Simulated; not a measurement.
From one set of inputs to another, one input at a time: photoconductance decay in a wafer: bulk and surface recombination modes, and iron detection by pair splitting. Computed by a small Python program. Command: `OMP_NUM_THREADS=1 python calculate.py 3113713 3113714 out.jsonl pcd ladder`. One thread of a shared host (Intel(R) Xeon(R) Processor @ 2.30GHz), about 0.05 s of CPU time with the checks.

Both faces of the wafer have the same S; injection is low and all coefficients are constant. x runs from -W/2 to W/2.

The inputs printed are set A. Inputs not listed in the table keep their values of set A, so the rows need not describe a real material.

Inputs (values chosen for the exercise, modelled on p-type silicon): thickness W = 200 micrometre; diffusivity D = 29 cm^2/s; bulk lifetime tau_b without iron = 1100 microsecond; surface recombination velocity S = 120 cm/s; iron density [Fe] = 9.5e+11 1/cm^3; electron cross section of Fe_i = 4e-15 cm^2; effective electron cross section of FeB = 2.4e-16 cm^2; thermal velocity v_th = 1.1e+07 cm/s; boron density N_A = 1.5e+15 1/cm^3; storage temperature T = 293 K.

Constants: k_B = 8.617333262e-05 eV/K.

Method:
- Even modes cos(a x) obey b tan b = S W/(2 D) with b = a W/2, odd modes sin(a x) obey -b cot b = S W/(2 D); each decays at the rate 1/tau_b + D a^2.
- tau_eff is the decay time of the first mode. The surface time is 1/(D a^2) of that mode; shortcuts for it are W/(2 S), W^2/(pi^2 D) and their sum, whose error is sum/surface time - 1.
- Low-injection rates add: 1/tau = 1/tau_eff + v_th sigma [Fe], with sigma of FeB before and of Fe_i after the pairs are split; [Fe] = C (1/tau_after - 1/tau_before), C = 1/(v_th (sigma_i - sigma_FeB)); a 1 % change needs about [Fe] = 0.01 C/tau_eff. The value for FeB is an effective one that includes re-emission from its level.
- Association time tau_a = 5.7e5 (T/N_A) exp(0.66 eV/(k_B T)) s with T in K and N_A in 1/cm^3 (an empirical form); the unpaired share is exp(-t/tau_a).

Each row keeps all changes above it:
```
input moved                                        from       to  lifetime after splitting (microsecond)  drop of the lifetime (%)  tau_a (min)
set A                                                 -        -                                  18.333                    72.035       417.74
bulk lifetime tau_b without iron (microsecond)     1100      9.4                                   6.249                    24.555       417.74
storage temperature T (K)                           293      298                                   6.249                    24.555       274.01
effective electron cross section of FeB (cm^2)  2.4e-16    4e-16                                   6.249                    23.510       274.01
electron cross section of Fe_i (cm^2)             4e-15  8.2e-15                                   4.904                    39.974       274.01
surface recombination velocity S (cm/s)             120    17000                                   1.395                    11.370       274.01
boron density N_A (1/cm^3)                      1.5e+15  2.1e+15                                   1.395                    11.370       195.72
diffusivity D (cm^2/s)                               29       25                                   1.509                    12.304       195.72
```

Where does the difference come from?

Lifetime after splitting goes from 18.3 to 1.51, a factor 0.0823 in all. The largest single move comes from surface recombination velocity S (a factor 0.284). Drop of the lifetime goes from 72.0 to 12.3, a factor 0.171 in all. The largest single move comes from surface recombination velocity S (a factor 0.284), and electron cross section of Fe_i works against it (a factor 1.70). tau_a goes from 418 to 196, a factor 0.469 in all. The largest single move comes from storage temperature T (a factor 0.656). The single moves hold for this order of the switches; the total does not depend on the order.

Extremes, crossings and ranges named in words are read from the listed rows.
